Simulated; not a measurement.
Worked calculation: virtual-crystal alloy A(1-x)B(x) in sp3s* tight binding. Values are carried at full precision from step to step, so a last printed digit may differ when a step is redone from the rounded ones.

Virtual crystal: a(x) = (1 - x) aA + x aB (Vegard); the six levels are averaged linearly; the seven couplings follow Harrison's rule, V(x) a(x)^2 = (1 - x) V_A aA^2 + x V_B aB^2. No spin-orbit coupling and no disorder. Gaps are measured from the top of the valence band at Gamma; the Delta value is the minimum on (kx,0,0) for kx from 0.5 to 1.

Inputs chosen for the exercise (A near a published set for GaAs, B for AlAs; such sets place X and L only to about 0.5 eV; the results hold for these values, not for the real material):
```
symbol  value                                                                                           unit      meaning
aA      5.657                                                                                           angstrom  lattice constant of A
aB      5.666                                                                                           angstrom  of B
pA      (-8.358, 1.037, -2.656, 3.672, 8.557, 6.744, -6.472, 1.953, 5.091, 4.478, 5.777, 4.823, 4.794)  eV        order Esa, Epa, Esc, Epc, Exa, Exc, Vss, Vxx, Vxy, Vsapc, Vscpa, Vxapc, Vpaxc
pB      (-7.501, 0.984, -1.166, 3.598, 7.498, 6.738, -6.665, 1.874, 4.298, 5.11, 5.478, 4.515, 4.986)   eV        the same for B
x       0.25                                                                                                      fraction of B
```

## Parameters of the alloy

Form a(x) and the thirteen parameters.

a(x) = 5.6593 angstrom

parameters (eV): Esa -8.1438, Epa 1.0237, Esc -2.2835, Epc 3.6535, Exa 8.2922, Exc 6.7425, Vss -6.5204, Vxx 1.9332, Vxy 4.8923, Vsapc 4.6364, Vscpa 5.7021, Vxapc 4.7458, Vpaxc 4.8421

Against a plain linear average the 1/a^2 rule changes Vss by -0.1 meV and Vxy by -0.5 meV.

## Levels at Gamma

The parameters stand in the order Esa, Epa, Esc, Epc, Exa, Exc, Vss, Vxx, Vxy, Vsapc, Vscpa, Vxapc, Vpaxc. At k = 0 the s levels are the roots of [[Esa, Vss], [Vss, Esc]] and the p levels those of [[Epa, Vxx], [Vxx, Epc]]; the direct gap runs from the lower p root to the lower of the two upper roots.

s roots (eV): -12.3621  1.9349

p roots (eV): 0.0006  4.6766

direct gap = 1.9342 eV

The lowest empty level at Gamma is s-like.

## The Hamiltonian at X

sp3s* tight binding, nearest neighbours only: anion (a) at 0, cation (c) at a/4 (1,1,1), orbitals s, px, py, pz, s* on each; k in units of 2 pi/a. With phases e_j = exp(i (pi/2) k.n_j) for n = (1,1,1), (1,-1,-1), (-1,1,-1), (-1,-1,1): g0 = (e1+e2+e3+e4)/4, g1 = (e1+e2-e3-e4)/4, g2 = (e1-e2+e3-e4)/4, g3 = (e1-e2-e3+e4)/4. The diagonal holds the levels Esa, Epa, Exa (s*) and Esc, Epc, Exc. Anion-cation block: <sa|sc> = Vss g0; <sa|xc> = Vsapc g1; <xa|sc> = -Vscpa g1; <xa|xc> = Vxx g0; <xa|yc> = <ya|xc> = Vxy g3, <xa|zc> = <za|xc> = Vxy g2, <ya|zc> = <za|yc> = Vxy g1; <s*a|xc> = Vxapc g1; <xa|s*c> = -Vpaxc g1; y and z take g2 and g3 in place of g1; s-s* and s*-s* vanish.

k = (1,0,0); parameters in the order Esa, Epa, Esc, Epc, Exa, Exc, Vss, Vxx, Vxy, Vsapc, Vscpa, Vxapc, Vpaxc.

g0, g1, g2, g3: 0.0000  1.0000i  0.0000  0.0000

H (eV):
```
           sa       xa        ya        za       s*a        sc       xc       yc       zc       s*c
sa    -8.1438        0         0         0         0         0  4.6364i        0        0         0
xa          0   1.0237         0         0         0  -5.7021i        0        0        0  -4.8421i
ya          0        0    1.0237         0         0         0        0        0  4.8923i         0
za          0        0         0    1.0237         0         0        0  4.8923i        0         0
s*a         0        0         0         0    8.2922         0  4.7458i        0        0         0
sc          0  5.7021i         0         0         0   -2.2835        0        0        0         0
xc   -4.6364i        0         0         0  -4.7458i         0   3.6535        0        0         0
yc          0        0         0  -4.8923i         0         0        0   3.6535        0         0
zc          0        0  -4.8923i         0         0         0        0        0   3.6535         0
s*c         0  4.8421i         0         0         0         0        0        0        0    6.7425
```

## Levels at X

Diagonalise H; four bands are filled. The top of the valence band is the lower p root at Gamma.

levels (eV): -9.8906  -7.2289  -2.7273  -2.7273  2.1082  2.4448  7.4045  7.4045  10.2669  11.5844

gap from the valence top to X = 2.1076 eV

## The three valleys

The same at Gamma, along Delta and at L.

gaps (eV): Gamma 1.9342, Delta 2.1076, L 1.9442

position of the Delta minimum = 1.000 2 pi/a

In this model the alloy is direct, with its lowest valley at Gamma and the next 10 meV above. So small a spacing lies within the error of the model, so its order says little about the real alloy. The bowing from disorder and bond relaxation, left out here, lowers real gaps, by tenths of an eV in badly matched pairs.

## Checks

- Direct gap from the blocks against the full matrix: both 1.93422.

Run: a small program, `OMP_NUM_THREADS=1 python calculate.py 1481891 1481892 out.jsonl`; Intel(R) Xeon(R) Processor @ 2.30GHz, one thread, shared host; about 0.05 s of CPU time with all checks.
